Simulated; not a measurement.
Interface traps by the conductance method, one level: one step of the calculation.

MOS capacitor on an n-type substrate; psi is the band bending, negative in depletion; only majority carriers are counted. The traps exchange electrons with the conduction band; their admittance lies in parallel with Cd, and that pair in series with Cox and Rs. w = 2 pi f.

Problem. What the bridge reads. Z = Rs + 1/(i w Cox) + 1/(Gp + i w Cp); the bridge reads 1/Z = Gm + i w Cm.

Values chosen for this exercise:
```
symbol   value      unit                       meaning
Rs      0.0024  ohm cm^2  series resistance times area
f         1000        Hz              signal frequency
```

Cox = 416.04015 nF/cm^2
Gp/w = 125.11345 nF/cm^2
Cp = 458.20929 nF/cm^2

Wanted: Cm; Gm/w.

Solution.

Cm = 222.03 nF/cm^2
Gm/w = 27.766 nF/cm^2

A small program, `OMP_NUM_THREADS=1 python calculate.py 2030165 2030166 out.jsonl`; Intel Xeon 2.30GHz, shared host, one thread, about 0.01 s.
